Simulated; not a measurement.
Strained alloy layer of AlAs and GaAs on (001) GaAs, model-solid band line-up: two steps of the calculation.

The layer is x parts of the first compound and 1 - x of the second, grown coherently on the second as substrate and barrier. Rows of the table: lattice constant a, average valence level Ea on an absolute scale, spin-orbit splitting so, gaps at Gamma, X and L, hydrostatic deformation potentials av and ac (Gamma), shear potential b, elastic constants, electron and heavy-hole (along z) masses. All are interpolated linearly in x; gaps get -C x (1 - x), taken wholly in the conduction band; real line-ups can differ from this model by 0.1 eV or more.

Inputs (values chosen for the exercise):
```
symbol  value  unit                                      meaning
x        0.35        fraction of the first compound in the layer
CG       0.37    eV                      bowing of the Gamma gap
CX      0.055    eV                          bowing of the X gap
CL          0    eV                          bowing of the L gap
```

Question 1. Relaxed alloy and strain. In-plane strain e = (a_substrate - a)/a, e_z = -2 (c12/c11) e, volume change 2 e + e_z.

Binary compounds, values chosen for the exercise:
```
              close to AlAs  close to GaAs
a (angstrom)          5.661          5.653
Ea (eV)               -7.49          -6.92
so (eV)               0.278          0.341
EG (eV)                2.98           1.41
EX (eV)                2.19           1.89
EL (eV)                2.33           1.71
av (eV)                 2.5           1.17
ac (eV)                -5.7          -7.15
b (eV)                -1.49          -1.71
c11 (GPa)               126            120
c12 (GPa)                54           54.6
me (m0)               0.149         0.0665
mh (m0)               0.469          0.354
```

Give: a; Gamma gap; X gap; L gap; e; e_z; volume change.

Answer 1.

a = 5.6558 angstrom
Gamma gap = 1.8753 eV
X gap = 1.9825 eV
L gap = 1.9270 eV
e = -0.049507 %
e_z = 0.044106 %
volume change = -0.054907 %

The relaxed alloy has its lowest gap at Gamma (direct). The layer is under compressive in-plane strain.

Question 2. Band edges and offsets. With v = 2 e + e_z and d = 2 b (e_z - e): Eav = Ea + av v; E_hh = Eav + so/3 - d/2; E_lh = Eav - so/6 + d/4 + sqrt(so^2 + so d + 9 d^2/4)/2; E_c = Ea + so/3 + EG + ac v (Gamma). Substrate: E_v = Ea + so/3, E_c = E_v + EG. Well depths: dEc = E_c(substrate) - E_c, dEhh = E_hh - E_v(substrate), dElh likewise; strained Gamma gap E_c - max(E_hh, E_lh); positive values confine carriers in the layer.

Binary compounds, values chosen for the exercise:
```
              close to AlAs  close to GaAs
a (angstrom)          5.661          5.653
Ea (eV)               -7.49          -6.92
so (eV)               0.278          0.341
EG (eV)                2.98           1.41
EX (eV)                2.19           1.89
EL (eV)                2.33           1.71
av (eV)                 2.5           1.17
ac (eV)                -5.7          -7.15
b (eV)                -1.49          -1.71
c11 (GPa)               126            120
c12 (GPa)                54           54.6
me (m0)               0.149         0.0665
mh (m0)               0.469          0.354
```

Find: d; E_hh; E_lh; E_c; strained Gamma gap; dEc; dEhh; dElh.

Answer 2.

d = -0.003057 eV
E_hh = -7.013 eV
E_lh = -7.016 eV
E_c = -5.134 eV
strained Gamma gap = 1.878 eV
dEc = -0.2621 eV
dEhh = -0.2062 eV
dElh = -0.2093 eV

The heavy-hole band lies on top, by 3.04 meV. At Gamma the line-up is type I, the layer is a barrier for both carriers.

A small program, about 0.01 s, one thread, Intel Xeon 2.30GHz (shared host): `OMP_NUM_THREADS=1 python calculate.py 2690099 2690100 out.jsonl`

Time and hardware: the run behind this needed under 0.01 s (wall time) on one thread of Intel Xeon at 2.3 GHz. The machine was shared with other jobs.
